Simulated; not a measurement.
# Changing the seed temperature T

Model: sublimation growth of silicon carbide: vapour species, transport through an inert gas, growth rate and heat balance. Computed by a small Python program. Command: `OMP_NUM_THREADS=1 python calculate.py 3121599 3121600 out.jsonl pvt sweep`. One thread of a shared host (Intel(R) Xeon(R) Processor @ 2.30GHz), about 0.01 s of CPU time with the checks.

One-dimensional transport from source to seed; both surfaces are in equilibrium with SiC and carbon. Silicon is in excess in the vapour, so the carbon flux sets the growth. Molar volume of SiC 12.47 cm^3/mol; masses 28.09, 68.18 and 52.11 g/mol for Si, Si2C and SiC2.

Inputs (values chosen for the exercise, of the order of those over SiC in contact with graphite):
```
quantity                         value    unit
A(Si)                            12.79       -
B(Si)                            27530       K
A(Si2C)                          14.87       -
B(Si2C)                          34160       K
A(SiC2)                          15.15       -
B(SiC2)                          34090       K
source less seed temperature        59       K
gap L                              5.1      cm
inert gas pressure p              1200      Pa
diffusivity at 273 K and 1e5 Pa   0.15  cm^2/s
temperature exponent of D         1.73       -
sticking coefficient alpha           1       -
boule length                       1.9      cm
```

Constants: k_B = 1.380649e-23 J/K; u = 1.6605390666e-27 kg; N_A = 6.02214076e+23 1/mol.

Method:
- log10(p_i/Pa) = A_i - B_i/T.
- Si/C = (p_Si + 2 p_Si2C + p_SiC2)/(p_Si2C + 2 p_SiC2); the carbon carried is p_Si2C + 2 p_SiC2.
- D = D0 (T_m/273)^n (1e5/p) at the mean temperature T_m. Flux of species i: J_i = (p_source - p_seed)/(R_d + R_i), R_d = k_B T_m L/D, R_i = 2 sqrt(2 pi m_i k_B T_m)/alpha for the two surfaces. Growth rate = (J_Si2C + 2 J_SiC2) V_m/N_A.
- Excess silicon = (J_Si + 2 J_Si2C + J_SiC2)/(J_Si2C + 2 J_SiC2) - 1.

One run for each value; columns: (1) seed temperature T (K); (2) growth rate (mm/h); (3) Si/C in the vapour at the seed; (4) excess silicon per SiC grown; (5) total at the source (Pa):
```
(1)         (2)    (3)    (4)        (5)
2150  1.773e-03  2.768  1.229  2.902e+00
2219  5.127e-03  2.381  0.956  7.348e+00
2288  1.390e-02  2.086  0.747  1.777e+01
2356  3.510e-02  1.862  0.586  4.070e+01
2425  8.516e-02  1.684  0.458  9.074e+01
2494  1.967e-01  1.544  0.356  1.951e+02
2562  4.293e-01  1.433  0.276  4.012e+02
2631  9.093e-01  1.342  0.209  8.079e+02
2700  1.853e+00  1.268  0.154  1.579e+03
```

Over the rows, growth rate (mm/h) rises from 0.00177 to 1.85 (exponent d ln y / d ln x 34 between the first rows and 27 between the last); Si/C in the vapour at the seed falls from 2.77 to 1.27 (exponent d ln y / d ln x -4.8 between the first rows and -2.2 between the last); excess silicon per SiC grown falls from 1.23 to 0.154 (exponent d ln y / d ln x -8.0 between the first rows and -12 between the last). A line of ln(rate) against 1/(k_B T) (k_B = 8.617333e-5 eV/K) gives an apparent activation energy of 6.32 eV, against ln(10) k_B B = 6.76 eV for SiC2. Si/C falls on heating because the carbon species have the larger B.

Caution (rows 2560, 2630, 2700): the vapour is not dilute in the inert gas, so convective (Stefan) flow, left out here, raises the flux.
